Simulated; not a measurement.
Changing the interface-state density D: Schottky barrier with interface states (Cowley-Sze model), image lowering and contact resistance. Computed by a small Python program. Command: `OMP_NUM_THREADS=1 python calculate.py 3022434 3022435 out.jsonl pinning sweep`. One thread of a shared host (Intel(R) Xeon(R) Processor @ 2.30GHz), about 0.03 s of CPU time with the checks.

An n-type semiconductor under a metal. The barrier lies between the Schottky-Mott limit phi_M - chi and the Bardeen limit E_g - E_n, E_n being the neutrality level of the interface states; the space-charge term of the full Cowley-Sze expression is left out.

Inputs (values chosen for the exercise, with gap, mass and screening modelled on 4H-SiC): gap E_g = 3.19 eV; electron affinity chi = 3.89 eV; metal work function phi_M = 4.75 eV; neutrality level E_n above the valence band = 1.58 eV; dipole layer thickness delta = 0.23 nm; dipole layer constant eps_i = 1; dielectric constant eps_s = 9.67; electron mass m_e = 0.404 m_0; valleys M_c = 3; donor density N = 2.5e+15 cm^-3; temperature T = 425 K; reverse bias V_r = 2.9 V.

Pinning factor from: interface states.

Constants: e = 1.602176634e-19 C; eps_0 = 8.8541878128e-12 F/m; k_B = 8.617333262e-05 eV/K; m_0 = 9.1093837015e-31 kg; k_B = 1.380649e-23 J/K; h = 6.62607015e-34 J s; hbar = 1.054571817e-34 J s.

Method:
- S = 1/(1 + e^2 D delta/(eps_i eps_0)); for D per eV, e^2 D is the number e x D in SI units, with 1 cm^-2 = 1e4 m^-2.
- phi_B = S (phi_M - chi) + (1 - S)(E_g - E_n); the hole barrier is E_g - phi_B.
- N_c = 2 M_c (2 pi m_e k_B T/h^2)^(3/2); xi = E_c - E_F solves N = N_c F_1/2(-xi/k_B T) (bisection; full ionisation).
- F_1/2(eta) = (2/sqrt(pi)) int_0^infinity sqrt(x)/(1 + exp(x - eta)) dx, by the trapezoid rule in t = sqrt(x) with step 0.02 up to t = 12 (for eta < -12 by exp(eta) - exp(2 eta)/2^(3/2)).
- V_bi = phi_B - xi; W = sqrt(2 eps_s eps_0 (V_bi + V_r - k_B T/e)/(e N)); field at the metal E_m = e N W/(eps_s eps_0); image lowering sqrt(e E_m/(4 pi eps_s eps_0)).
- A* = 4 pi e m_e M_c k_B^2/h^3 (a simple valley count); J_s = A* T^2 exp(-phi/k_B T).
- J_0 uses phi_B; the reverse current uses phi_B less the image lowering, times 1 - exp(-V_r/k_B T).
- E_00 = (e hbar/2) sqrt(N/(m_e eps_s eps_0)), E_0 = E_00 coth(E_00/k_B T); scaling form of the contact resistivity rho_c = (k_B/(e A* T)) exp(phi_B/E_0), which is the thermionic result when E_00 << k_B T and keeps only the leading exponential of tunnelling when E_00 >> k_B T; image lowering is left out of it.

One run for each value; columns: (1) interface-state density D (cm^-2 eV^-1); (2) pinning factor S; (3) barrier phi_B (eV); (4) J_0 (A/cm^2); (5) contact resistivity rho_c (ohm cm^2):
```
(1)           (2)     (3)         (4)         (5)
1.00e+11  0.99586  0.8631  1.5314e-03  2.3884e+01
3.00e+11  0.98767  0.8692  1.2950e-03  2.8244e+01
1.00e+12  0.96004  0.8900  7.3552e-04  4.9727e+01
3.00e+12  0.88900  0.9432  1.7170e-04  2.1300e+02
1.00e+13  0.70612  1.0804  4.0576e-06  9.0114e+03
1.00e+14  0.19373  1.4647  1.1251e-10  3.2481e+08
3.00e+14  0.07415  1.5544  9.7212e-12  3.7587e+09
1.00e+15  0.02346  1.5924  3.4427e-12  1.0613e+10
```

Give the missing row, interface-state density D (cm^-2 eV^-1) = 3.00e+13.

Computed row; columns: (1) interface-state density D (cm^-2 eV^-1); (2) pinning factor S; (3) barrier phi_B (eV); (4) J_0 (A/cm^2); (5) contact resistivity rho_c (ohm cm^2):
```
(1)           (2)     (3)         (4)         (5)
3.00e+13  0.44473  1.2765  1.9209e-08  1.9029e+06
```

Interpolating between the two neighbouring rows (the first column on a logarithmic scale, the others too where they are positive) misses most in J_0 (A/cm^2), by 41 %. Over the rows, pinning factor S falls from 0.996 to 0.0235 (exponent d ln y / d ln x -0.0075 between the first rows and -0.96 between the last); barrier phi_B (eV) rises from 0.863 to 1.59 (exponent d ln y / d ln x 0.0065 between the first rows and 0.020 between the last); J_0 (A/cm^2) falls from 0.00153 to 3.44e-12 (exponent d ln y / d ln x -0.15 between the first rows and -0.86 between the last).
